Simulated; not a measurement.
# From tunnelling current J_tun back to voltage across the insulator V

Model: leakage through a gate insulator: direct, Fowler-Nordheim, trap-assisted and Poole-Frenkel currents. Computed by a small Python program. Command: `OMP_NUM_THREADS=1 python calculate.py 3001309 3001310 out.jsonl oxideleak inv`. One thread of a shared host (Intel(R) Xeon(R) Processor @ 2.30GHz), about 0.02 s of CPU time with the checks.

Electrons enter from the cathode Fermi level at x = 0; the conduction band of the insulator lies phi_b - e F x above it, F = V/t. WKB exponents use a parabolic band with mass m.

Inputs (values chosen for the exercise, with an insulator like SiO2): thickness t = 1.9 nm; barrier phi_b = 3.17 eV; tunnelling mass m = 0.41 m_0; static constant eps_ox = 3.78.

Constants: hbar^2/(2 m_0) = 3.80998212 eV angstrom^2; e = 1.602176634e-19 C; hbar = 1.054571817e-34 J s.

Method:
- For a level a distance phi(x) below the band, the WKB exponent is 2 int kappa dx with kappa = sqrt(m phi/(hbar^2/2m_0)); for a linear barrier from phi_1 down to phi_2 = max(phi_1 - e F d, 0) it is G = (4/3) sqrt(m/(hbar^2/2m_0)) (phi_1^(3/2) - phi_2^(3/2))/(e F).
- J_tun = e^3 F^2/(16 pi^2 hbar m phi_b) x exp(-G) / [1 - sqrt(phi_2/phi_b)]^2 with the free-electron mass in the cathode (m in m_0), phi_2 = max(phi_b - e V, 0): direct tunnelling for e V < phi_b, Fowler-Nordheim above. Image forces, back-flow and the limit on supply are left out, so J_tun is overstated below about 0.5 V.
- Equivalent oxide thickness = 3.9 t/eps_ox.

Problem. A run gave the result below. Find the voltage across the insulator V, known to lie between 0.35 and 0.99 V.

tunnelling current J_tun = 0.828599 A/cm^2

Solution.

Each step takes the trial c = (a f_b - b f_a)/(f_b - f_a), f being the result less the target and a, b, c the logarithms of the listed values; c replaces end b, the old b replaces a if the sign of f changed, and otherwise f_a is halved.

Scan of the range:
```
voltage across the insulator V (V)  tunnelling current J_tun (A/cm^2)
0.350                                                         0.53454
0.416                                                         0.59613
0.495                                                         0.67991
0.589                                                         0.79620
0.700                                                         0.96134
0.832                                                         1.20647
0.990                                                         1.59054
```

False position (Illinois rule, in the logarithm of the input) inside the bracket:
```
step     end a     end b     trial  tunnelling current J_tun (A/cm^2)
1     0.589000  0.700000  0.609293                           0.823976
2     0.700000  0.609293  0.612146                           0.827962
3     0.700000  0.612146  0.612926                           0.829057
4     0.612146  0.612926  0.612600                           0.828599
5     0.612926  0.612600  0.612600                           0.828599
```

Tunnelling current J_tun rises at every point of a 13-point scan of the range (every second point is shown), so one value fits; it is bracketed by 0.589 and 0.700. Answer: voltage across the insulator V = 0.6126 V.
